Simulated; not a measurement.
Changing the temperature T: gas equilibrium in the Si-H-Cl system over solid silicon: deposition, etching and selectivity. Computed by a small Python program. Command: `OMP_NUM_THREADS=1 python calculate.py 3005753 3005754 out.jsonl sicl sweep`. One thread of a shared host (Intel(R) Xeon(R) Processor @ 2.30GHz), about 0.2 s of CPU time with the checks.

Ideal gas over pure silicon; species H2, HCl, SiCl4, SiHCl3, SiH2Cl2, SiCl2; Cl2 and SiH4 are negligible. Pressures in bar.

Inputs (values chosen for the exercise, modelled on the Si-H-Cl system):

| quantity | value | unit |
|---|---|---|
| pressure p | 0.03 | bar |
| source per H2 in the feed y_s | 0.01 | - |
| HCl per H2 in the feed y_h | 0 | - |
| start: log10 p(HCl)/bar | -3 | - |
| largest number of steps | 60 | - |

Silicon source: SiCl4.

dH of formation from Si, H2, Cl2 (kJ/mol): HCl -94.86, SiCl4 -658.2, SiHCl3 -497.1, SiH2Cl2 -324.4, SiCl2 -170.2

dS of formation (J/(mol K)): HCl 6.1, SiCl4 -123, SiHCl3 -102, SiH2Cl2 -91.2, SiCl2 35.4

Constants: R = 8.314462618 J/(mol K).

Method:
- Per H2: Cl = 4 y_s + y_h, H = 2 + y_h, Si = y_s. Cl/H is conserved; Si/Cl is not.
- K_i = exp[-(dH_i - T dS_i)/(R T)]. Eliminating Cl2 with HCl, a species SiH_a Cl_c has p = K_i K_HCl^(-c) p(HCl)^c p(H2)^((a - c)/2) =: Q_i p(HCl)^c p(H2)^((a - c)/2).
- Two unknowns: for a trial p(HCl), p(H2) follows from the sum of pressures = p; the residual is r = log10[(sum c p)/(2 p(H2) + sum a p)] - log10(Cl/H), the sums running over all species with c chlorine and a hydrogen atoms, HCl included.
- Newton steps in log10 p(HCl) with a backward difference of 1e-6; where no p(H2) fits (a dash) the trial is lowered by 0.5 and later steps stay below it, by halving; the larger root for p(H2) is taken; stop at |r| < 1e-10.
- (Si/Cl) in equilibrium = sum of silicon species/(sum c p). Yield = 1 - (Si/Cl)eq/(Si/Cl)feed: positive for deposition, negative for etching. The feed is at the boundary when y_s/(Cl per H2) equals the equilibrium ratio.

One run for each value:

| temperature T (K) | equilibrium yield | Si/Cl in equilibrium | share of chlorine as HCl |
|---|---|---|---|
| 950 | 0.09063 | 0.22734 | 0.19842 |
| 1030 | 0.26672 | 0.18332 | 0.36728 |
| 1110 | 0.46840 | 0.13290 | 0.57534 |
| 1190 | 0.61680 | 0.09580 | 0.74517 |
| 1280 | 0.66911 | 0.08272 | 0.81975 |
| 1360 | 0.66316 | 0.08421 | 0.82767 |
| 1440 | 0.64517 | 0.08871 | 0.82142 |
| 1520 | 0.62523 | 0.09369 | 0.81222 |
| 1600 | 0.60575 | 0.09856 | 0.80272 |

Over the rows, equilibrium yield goes from 0.0906 through a maximum among these rows, 0.669 at 1280, to 0.606; Si/Cl in equilibrium goes from 0.227 through a minimum among these rows, 0.0827 at 1280, to 0.0986; share of chlorine as HCl goes from 0.198 through a maximum among these rows, 0.828 at 1360, to 0.803.

Caution (rows 950, 1030, 1110): at this temperature surface kinetics limit the rate, and the equilibrium yield only bounds the size of the real one.

Extremes, crossings and ranges named in words are read from the listed rows.
